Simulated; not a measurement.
Worked calculation: photoconductance decay in a wafer: bulk and surface recombination modes, and iron detection by pair splitting. Computed by a small Python program that keeps every step. Command: `OMP_NUM_THREADS=1 python calculate.py 3111143 3111144 out.jsonl pcd walk`. One thread of a shared host (Intel(R) Xeon(R) Processor @ 2.30GHz), about 0.01 s of CPU time with the checks. Intermediate numbers are printed to about 6 digits and carried at full precision; extremes and crossings named in words are read from the listed rows.

Both faces of the wafer have the same S; injection is low and all coefficients are constant. x runs from -W/2 to W/2.

Inputs (values chosen for the exercise, modelled on p-type silicon):
```
quantity                                   value         unit
thickness W                                  150   micrometre
diffusivity D                               25.5       cm^2/s
bulk lifetime tau_b without iron             330  microsecond
surface recombination velocity S             130         cm/s
absorption coefficient alpha                 340         1/cm
iron density [Fe]                        1.2e+12       1/cm^3
electron cross section of Fe_i           7.8e-15         cm^2
effective electron cross section of FeB    4e-16         cm^2
thermal velocity v_th                    1.1e+07         cm/s
boron density N_A                        1.3e+16       1/cm^3
storage temperature T                        300            K
```

Constants: k_B = 8.617333262e-05 eV/K.

## Newton steps for the first mode

h = S W/(2 D). Solve f(b) = b sin b - h cos b = 0 from b = (pi/2) sqrt(h/(h + pi^2/4)), with f'(b) = (1 + h) sin b + b cos b; four steps.

h = 0.0382353

Steps:
```
step         b  residual f(b)
0     0.194041   -1.01733e-04
1     0.194301    6.65651e-08
2     0.194301              0
3     0.194301              0
4     0.194301              0
```

## Decay rates of the even modes

Even modes cos(a x) obey b tan b = S W/(2 D) with b = a W/2, odd modes sin(a x) obey -b cot b = S W/(2 D); each decays at the rate 1/tau_b + D a^2.

The first four even modes: b, surface rate and decay time:
```
n      b_n  surface rate D a^2 (1/s)  decay time (microsecond)
0  0.19430               1.71147e+04               4.96402e+01
1  3.15372               4.50882e+06               2.21639e-01
2  6.28926               1.79315e+07               5.57583e-02
3  9.42883               4.03026e+07               2.48104e-02
```

## Effective lifetime

tau_eff is the decay time of the first mode. The surface time is 1/(D a^2) of that mode; shortcuts for it are W/(2 S), W^2/(pi^2 D) and their sum, whose error is sum/surface time - 1.

tau_eff = 49.6402 microsecond

surface time = 58.4295 microsecond

W/(2 S) = 57.6923 microsecond

W^2/(pi^2 D) = 0.894010 microsecond

error of the sum = 0.268459 %

tau_eff/tau_b = 0.150425

The surfaces are slow against diffusion, so W/(2 S) is the larger part. tau_eff is only 0.15 of tau_b, so it understates the bulk lifetime.

## Weights of the modes

Light from one face makes n(x, 0) proportional to exp(-alpha (x + W/2)). Only even modes carry the thickness average: weight c_n = [sin b/b] int n cos(a x) dx / (int cos^2(a x) dx x mean n), with int exp(-alpha (x + W/2)) cos(a x) dx = [alpha cos b (1 - E) + a sin b (1 + E)]/(alpha^2 + a^2), E = exp(-alpha W), and int cos^2 = W/2 + sin(2 b)/(2 a).

weights c_0 to c_5: 0.996553  0.003073  0.000277  0.000059  0.000019  0.000008

## The decay curve

Mean density = sum_n c_n exp(-t/tau_n) over 60 modes; the local decay time is -1/(d ln n/dt).

Decay:
```
t / (W^2/(pi^2 D))  t (microsecond)  mean density/start  local decay time (microsecond)
0.02                        0.01788            0.999266                         26.1690
0.05                        0.04470            0.998303                         29.2953
0.10                        0.08940            0.996870                         32.8243
0.20                        0.17880            0.994353                         37.6720
0.50                        0.44701            0.988028                         45.4422
1.00                        0.89401            0.978820                         49.0323
2.00                        1.78802            0.961297                         49.6291
```

The local decay time goes from 26.2 to 49.6 microsecond against tau_eff = 49.6. Early on higher modes speed the decay, so a fit must start late.

## Iron from pair splitting

Low-injection rates add: 1/tau = 1/tau_eff + v_th sigma [Fe], with sigma of FeB before and of Fe_i after the pairs are split; [Fe] = C (1/tau_after - 1/tau_before), C = 1/(v_th (sigma_i - sigma_FeB)); a 1 % change needs about [Fe] = 0.01 C/tau_eff. The value for FeB is an effective one that includes re-emission from its level.

lifetime with pairs = 39.3314 microsecond

lifetime after splitting = 8.12315 microsecond

factor C = 1.22850e+13 microsecond/cm^3

drop of the lifetime = 79.3469 %

[Fe] for a 1 % change at this tau_eff = 2.47481e+09 1/cm^3

The other recombination paths cancel in the difference of rates, but they set how large the change is: 79 % is easy to see.

## Pairs form again

Association time tau_a = 5.7e5 (T/N_A) exp(0.66 eV/(k_B T)) s with T in K and N_A in 1/cm^3 (an empirical form); the unpaired share is exp(-t/tau_a).

tau_a = 26.8172 min

time until 5 % have paired = 82.5326 s

time until 99 % have paired = 2.05830 h

Checks made by the program: Newton steps against bracketing (relative difference below 1e-10); sum of 400 weights (relative difference below 1e-10).
